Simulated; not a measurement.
Silicon, its oxide and volatile SiO: active and passive oxidation, oxide removal in vacuum and hydrogen. From temperature above which the surface stays bare back to dH of Si + SiO2 -> 2 SiO(g). Computed by a small Python program. Command: `OMP_NUM_THREADS=1 python calculate.py 3014995 3014996 out.jsonl sioeq inv`. One thread of a shared host (Intel(R) Xeon(R) Processor @ 2.30GHz), about 0.01 s of CPU time with the checks.

Ideal gases, pure solids, standard pressure 1e5 Pa; N_Si = 49.9 atoms/nm^3, N_ox = 22.1 SiO2/nm^3, masses SiO 44.085 u and O2 31.998 u.

Inputs (values chosen for the exercise, modelled on the Si-O-H system):

| quantity | value | unit |
|---|---|---|
| dS of Si + SiO2 -> 2 SiO(g) | 336 | J/(mol K) |
| temperature T | 1420 | K |
| total pressure p | 1 | Pa |
| oxidant fraction y | 20000 | ppm |
| sticking coefficient s | 0.072 | - |
| evaporation coefficient alpha of SiO | 0.0038 | - |

Ambient: O2 at low pressure (molecular flow).

Constants: R = 8.314462618 J/(mol K); u = 1.6605390666e-27 kg; k_B = 1.380649e-23 J/K.

Method:
- At the Si/SiO2 contact p_eq(SiO) = 1e5 Pa x exp[-(dH - T dS)/(2 R T)].
- Molecular flow: each O2 that sticks makes two SiO. The surface stays bare (active) while 2 s p_ox/sqrt(M_O2) < alpha p_eq/sqrt(M_SiO), so p_c = alpha p_eq sqrt(M_O2/M_SiO)/(2 s). Etch rate when active = 2 s x flux of O2/N_Si.
- p_ox = y p.

Problem. A run gave the result below. Find the dH of Si + SiO2 -> 2 SiO(g), known to lie between 610 and 690 kJ/mol.

temperature above which the surface stays bare = 1173.231 K

Solution.

Each step takes the trial c = (a f_b - b f_a)/(f_b - f_a), f being the result less the target and a, b, c the logarithms of the listed values; c replaces end b, the old b replaces a if the sign of f changed, and otherwise f_a is halved.

Scan of the range:

| dH of Si + SiO2 -> 2 SiO(g) (kJ/mol) | temperature above which the surface stays bare (K) |
|---|---|
| 610 | 1152.26 |
| 623 | 1176.82 |
| 636 | 1201.38 |
| 649 | 1225.93 |
| 662 | 1250.49 |
| 676 | 1276.93 |
| 690 | 1303.38 |

False position (Illinois rule, in the logarithm of the input) inside the bracket:

| step | end a | end b | trial | temperature above which the surface stays bare (K) |
|---|---|---|---|---|
| 1 | 610.000 | 623.000 | 621.083 | 1173.20 |
| 2 | 623.000 | 621.083 | 621.100 | 1173.23 |
| 3 | 623.000 | 621.100 | 621.100 | 1173.23 |
| 4 | 621.100 | 621.100 | 621.100 | 1173.23 |

Temperature above which the surface stays bare rises at every point of a 13-point scan of the range (every second point is shown), so one value fits; it is bracketed by 610 and 623. The scan shows a pure power law with exponent 1.0000, so scaling from any one row also gives the answer directly. Answer: dH of Si + SiO2 -> 2 SiO(g) = 621.1 kJ/mol.
